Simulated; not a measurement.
Monte Carlo simulation of one carrier in a uniform electric field: one step, computed by a small program. Command: `OMP_NUM_THREADS=1 python calculate.py 3022920 3022921 out.jsonl mcfl walk`. One thread of a shared host (Intel(R) Xeon(R) Processor @ 2.30GHz), about 3 s of CPU time with the checks.

The force e F acts along +z. Flights end at the constant total rate Gamma; the part of Gamma that the real rates do not fill is self-scattering, which leaves k unchanged. One valley, no impurities and no intervalley scattering.

Question. Flight 2. Kane band: hbar^2 k^2/(2 m) = E (1 + alpha E), speed v = hbar k/(m (1 + 2 alpha E)), states per spin, volume and energy g(E) = m k (1 + 2 alpha E)/(2 pi^2 hbar^2); overlap factors are set to 1. Masses are multiplied by m_0 and all formulas are in SI units. Flight: t = -ln(r1)/Gamma; k_z grows by e F t/hbar; E follows from the band; dz = (E_end - E_start)/(e F). Use row 2 of the random numbers.

Inputs (values chosen for the exercise, modelled on InP):
```
quantity                 value   unit
effective mass m        0.0775    m_0
non-parabolicity alpha     0.8   1/eV
lattice temperature T      400      K
electric field F          0.12  kV/cm
```

Crystal: polar. Band: Kane.

k after event 1, the start of the next flight (1/nm): -0.2441959  -0.1734246  -0.1674093

Random numbers (0.02 to 0.98, from up to 60 sets tried for early real events), one row a flight:
```
       r1      r2      r3      r4
1  0.2371  0.0268  0.8319  0.7490
2  0.0557  0.6608  0.8059  0.6431
3  0.0589  0.1178  0.2388  0.6961
4  0.6451  0.5393  0.4794  0.6691
5  0.4364  0.8770  0.9171  0.4332
6  0.3054  0.5490  0.4633  0.8898
7  0.2064  0.2344  0.1212  0.1295
```

Gamma = 24.34259 1e12/s

Constants: e = 1.602176634e-19 C; hbar = 1.054571817e-34 J s; m_0 = 9.1093837015e-31 kg.

Give: flight time t; k at the end of the flight; energy at the end; displacement dz.

Answer.

flight time t = 118.6 fs

k at the end of the flight (1/nm): -0.2442  -0.1734  -0.1652

energy at the end = 55.10 meV

displacement dz = -27.08 nm
